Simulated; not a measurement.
## Interface traps by the conductance method, a continuum of levels: the peak against band bending

MOS capacitor on an n-type substrate; psi is the band bending, negative in depletion; only majority carriers are counted. The traps exchange electrons with the conduction band; their admittance lies in parallel with Cd, and that pair in series with Cox and Rs. w = 2 pi f.

Cox = 3.9 eps0/EOT, LD = sqrt(eps0 eps_r Vt/(q Nd)), u = psi/Vt, Cd = (eps0 eps_r/(sqrt(2) LD)) |exp(u) - 1|/sqrt(exp(u) - u - 1); ns = Nd exp(u); tau = 1/(sn vth ns), Cit = q Dit (Dit per eV). With x = w tau: Gp/w = Cit ln(1 + x^2)/(2 x), Cp = Cd + Cit arctan(x)/x. The peak lies at x = 1.9803 with Gp/w = 0.40237 Cit. Dit and sn are taken as constant. The last column is the peak Gm/w reading at that frequency, Z = Rs + 1/(i w Cox) + 1/(Gp + i w Cp); the bridge reads 1/Z = Gm + i w Cm.

Inputs (values chosen for the exercise); band and dielectric values close to those of In0.53Ga0.47As:

| symbol | value | unit | meaning |
|---|---|---|---|
| T | 300 | K | temperature |
| eps_r | 13.8 |  | relative permittivity |
| Nd | 2.1e16 | cm^-3 | donor density |
| EOT | 5.6 | nm | equivalent oxide thickness |
| sn | 1.6e-15 | cm^2 | capture cross-section for electrons |
| vth | 5.7e7 | cm/s | thermal velocity |
| Dit | 2.5e12 | cm^-2 eV^-1 | interface trap density |
| Rs | 0.02 | ohm cm^2 | series resistance times area |

Constants: q = 1.602176634e-19 C, kB = 1.380649e-23 J/K, Vt = kB T/q, eps0 = 8.8541878128e-14 F/cm where lengths are in cm. Results are converted to the units shown.

Result of one run:
```
tau (s)    peak frequency (Hz)  Cd (nF/cm^2)  Gm/w there (nF/cm^2)
7.0860e-6                44478        96.621                68.130
```

Which band bending psi ps gave this result: -0.129, -0.207, -0.246, -0.323 or -0.362 V?

ps = -0.246 V.

The whole series:
```
ps (V)    tau (s)  peak frequency (Hz)  Cd (nF/cm^2)  Gm/w there (nF/cm^2)
-0.052  3.9025e-9             8.0761e7        228.24                83.084
-0.09   1.6971e-8             1.8571e7        172.43                130.18
-0.129  7.6717e-8             4.1083e6        140.09                86.617
-0.168  3.4679e-7             9.0884e5        120.05                70.196
-0.207  1.5676e-6             2.0106e5        106.49                67.685
-0.246  7.0860e-6                44478        96.621                68.130
-0.284  3.0816e-5                10228        89.232                68.988
-0.323  1.3930e-4               2262.6        83.172                69.825
-0.362  6.2968e-4               500.53        78.198                70.552
```

The peak frequency falls from 8.08e7 to 501 Hz, a decade for every 59.5 mV of band bending, since ns falls as exp(psi/Vt). A bridge working from 100 Hz to 1 MHz sees the peak in 6 of these 9 rows, a window of 0.238 eV. The height of Gp/w stays at 161 nF/cm^2, while the reading Gm/w moves up and down between 67.7 and 130 nF/cm^2. Rs adds its own loss at the high peak frequencies: in the first row the reading is 1.58 times the 52.5 nF/cm^2 of a rerun with Rs = 0.

Range of the model: In a narrow-gap semiconductor minority carriers respond as well once the bending nears the inversion point; they are left out.

A small program, `OMP_NUM_THREADS=1 python calculate.py 2030015 2030016 out.jsonl`; Intel Xeon 2.30GHz, shared host, one thread, about 0.01 s.

Timing: the run behind this took under 0.01 s of wall time on one thread of Intel Xeon at 2.3 GHz. The machine was shared, so the time is rough.
